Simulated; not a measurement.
# Changing the electron mass m_e

Model: heavy doping: band filling, gap narrowing, band tails and the effective intrinsic density. Computed by a small Python program. Command: `OMP_NUM_THREADS=1 python calculate.py 3018823 3018824 out.jsonl gapnarrow sweep`. One thread of a shared host (Intel(R) Xeon(R) Processor @ 2.30GHz), about 0.05 s of CPU time with the checks.

An n-type crystal above its Mott density, with all dopants ionised: n = N_D - N_A, ionised centres N_I = N_D + N_A. Valleys are taken as spherical with mass m_e.

Inputs (values chosen for the exercise, modelled on GaAs):
```
quantity                      value   unit
gap E_g                         1.4     eV
valleys M_c                       1      -
hole mass m_h                 0.515    m_0
dielectric constant eps        13.1      -
donor density N_D           1.7e+18  cm^-3
compensation ratio N_A/N_D        0      -
temperature T                   300      K
```

Conduction band: parabolic.

Constants: a_0 = 0.529177210903 angstrom; Ry = 13.605693123 eV; k_B = 8.617333262e-05 eV/K; hbar^2/(2 m_0) = 3.80998212 eV angstrom^2; e = 1.602176634e-19 C; eps_0 = 8.8541878128e-12 F/m; e^2/(4 pi eps_0) = 14.39964548 eV angstrom.

Method:
- n = N_D (1 - ratio); Ry* = Ry m_e/eps^2, a* = a_0 eps/m_e; r_s = (3/(4 pi n))^(1/3)/a*; k_F = (3 pi^2 n/M_c)^(1/3); Mott density (0.26/a*)^3.
- n = M_c (1/(2 pi^2)) (m_e/(hbar^2/2m_0))^(3/2) int sqrt(E) f dE, f = 1/(1 + exp((E - E_F)/k_B T)); trapezoid rule in t = sqrt(E/k_B T), step 0.02 up to 12; E_F by bisection from the band edge.
- At T = 0, E_F = (hbar^2/2m_0) k_F^2/m_e; dn/dE_F uses f (1 - f)/k_B T in place of f.
- Screening: q^2 = (e/(eps eps_0)) dn/dE_F. Exchange lowers the conduction band by (1/pi) k_F e^2/(4 pi eps_0 eps) (T = 0 Hartree-Fock at k_F, taken as a rigid shift). Screening raises the valence band by (q/2) e^2/(4 pi eps_0 eps) (static Coulomb hole). The narrowing is the sum; electron correlation and carrier-ion shifts are left out. Root-mean-square potential of randomly placed ions: V_rms = (e^2/(4 pi eps_0 eps)) sqrt(2 pi N_I/q).
- Absorption edge of a direct gap, from the valence band at k_F (T = 0 value) to the Fermi level: E_g - narrowing + E_F + (hbar^2/2m_0) k_F^2/m_h, k_F = (3 pi^2 n)^(1/3); the shift is the edge less E_g. n p/n_i^2 = exp(narrowing/k_B T) x (n/N) exp(-E_F/k_B T), N being the limit of n exp(-E_F/k_B T) far below the edge (taken at E_F = -12 k_B T); apparent narrowing = k_B T ln(n p/n_i^2).

One run for each value; columns: (1) electron mass m_e (m_0); (2) E_F above the band edge (meV); (3) gap narrowing (meV); (4) screening length 1/q (angstrom); (5) apparent narrowing (meV):
```
(1)       (2)     (3)     (4)      (5)
0.023  223.34  19.743  80.532  -126.91
0.029  175.92  20.553  71.991   -87.67
0.038  132.39  21.588  63.394   -53.58
0.049  100.24  22.632  56.581   -30.25
0.063   74.69  23.695  51.001   -13.38
0.081   53.71  24.740  46.494    -1.10
```

Describe and explain the trends.

Over the rows, E_F above the band edge (meV) falls from 223 to 53.7 (exponent d ln y / d ln x -1.0 between the first rows and -1.3 between the last); gap narrowing (meV) rises from 19.7 to 24.7 (exponent d ln y / d ln x about 0.18 throughout); screening length 1/q (angstrom) falls from 80.5 to 46.5 (exponent d ln y / d ln x -0.48 between the first rows and -0.37 between the last). At the low end the exponent of E_F above the band edge is -1.03, close to -1: the exponent of E_F = hbar^2 k_F^2/2m.  Left out: 0.100, 0.140 (E_F is less than 2 k_B T above the edge).

Caution (all rows): the screening length is well below a*, where static Thomas-Fermi screening overstates the Coulomb hole. Caution (rows 0.0230, 0.0290): E_F exceeds a tenth of the gap, so the parabolic band overstates it, by tens of per cent once E_F nears E_g; higher valleys may fill as well.
